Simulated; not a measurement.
# Inputs raised by 5 %, one at a time

Model: diffusion-limited precipitation (Ham) of oxygen in silicon, with curvature and internal gettering. Computed by a small Python program. Command: `OMP_NUM_THREADS=1 python calculate.py 3011640 3011641 out.jsonl oxyprecip sens`. One thread of a shared host (Intel(R) Xeon(R) Processor @ 2.30GHz), about 0.03 s of CPU time with the checks.

N equal spheres grow from a supersaturated solution; each draws the steady flux of an isolated sphere, and the matrix concentration C falls as they grow.

Inputs (values chosen for the exercise, modelled on interstitial oxygen and iron in Czochralski silicon):
```
quantity                                 value    unit
oxygen concentration C0                6.7e+17  1/cm^3
solubility prefactor                   1.1e+23  1/cm^3
solubility energy                         1.53      eV
diffusion prefactor                       0.14  cm^2/s
diffusion energy                          2.54      eV
oxygen density in the precipitate C_p  4.6e+22  1/cm^3
interface energy gamma                    0.35   J/m^2
precipitate density N                  2.7e+11  1/cm^3
starting radius r0                         1.3      nm
temperature T                              800       C
time t                                      24       h
metal diffusion prefactor              0.00089  cm^2/s
metal diffusion energy                   0.669      eV
gettering temperature T_g                  300       C
```

Constants: k_B = 8.617333262e-05 eV/K; k_B = 1.380649e-23 J/K.

Method:
- C* and D are prefactor x exp(-energy/(k_B T)); S = C0/C*; capillary length l = 2 gamma/(C_p k_B T); critical radius r_c = l/ln S (strain ignored).
- Temperatures in kelvin are T(C) + 273.15.
- Final radius without curvature: r_f = (r0^3 + 3 (C0 - C*)/(4 pi N C_p))^(1/3); time constant tau = 1/(4 pi N D r_f). Early law: r^2 = r0^2 + 2 D t (C0 - C*)/C_p.
- dr/dt = D (C - C* exp(l/r))/(C_p r), C = C0 - (4 pi/3) N C_p (r^3 - r0^3), integrated adaptively (tolerance 1e-10); oxygen precipitated = C0 - C, its share of the excess = (C0 - C)/(C0 - C*).
- The precipitates act as perfect sinks: tau_g = 1/(4 pi N r D_m) with r after the time t, D_m = prefactor x exp(-energy/(k_B T_g)); mean spacing N^(-1/3).

Runs:
```
input moved                          from         to  radius r (nm)  time constant tau (h)  critical radius r_c (nm)  gettering time tau_g (s)
base run                                -          -          6.503                  212.3                    0.2264                     388.6
oxygen concentration C0 (1/cm^3)  6.7e+17  7.035e+17          6.659                  208.9                    0.2240                     379.5
diffusion prefactor (cm^2/s)         0.14      0.147          6.655                  202.2                    0.2264                     379.7
diffusion energy (eV)                2.54      2.667          3.467                  838.4                    0.2264                     728.8
starting radius r0 (nm)               1.3      1.365          6.516                  212.3                    0.2264                     387.8
time t (h)                             24       25.2          6.655                  212.3                    0.2264                     379.7
solubility energy (eV)               1.53     1.6065          6.528                  211.9                    0.1915                     387.1
```

Exponents ln(y'/y) / ln(x'/x):
```
input                    radius r  time constant tau  critical radius r_c  gettering time tau_g
oxygen concentration C0     0.486             -0.337               -0.219                -0.486
diffusion prefactor         0.475             -1.000                0.000                -0.475
diffusion energy          -12.888             28.147                0.000                12.888
starting radius r0          0.042              0.000                0.000                -0.042
time t                      0.475              0.000                0.000                -0.475
solubility energy           0.078             -0.042               -3.434                -0.078
```

To which inputs is each result most sensitive?

Among the inputs moved here: radius r answers most in size to diffusion energy (exponent -12.888), next to oxygen concentration C0 (+0.486). Its exponent +0.475 in time t: diffusion-limited growth of an isolated sphere. Time constant tau answers most in size to diffusion energy (exponent +28.147), next to diffusion prefactor (-1.000); its exponent is below 0.0005 for starting radius r0, time t. Critical radius r_c answers most in size to solubility energy (exponent -3.434), next to oxygen concentration C0 (-0.219); its exponent is below 0.0005 for diffusion prefactor, diffusion energy, starting radius r0, time t. Gettering time tau_g answers most in size to diffusion energy (exponent +12.888), next to oxygen concentration C0 (-0.486).

Caution (all rows): a critical radius of a few angstrom is a cluster of a few atoms, where a continuum interface energy is only a guide. Caution (all rows): one size class, no nucleation, no strain and no self-interstitials: real distributions coarsen, and the sinks work only while the metal is supersaturated.
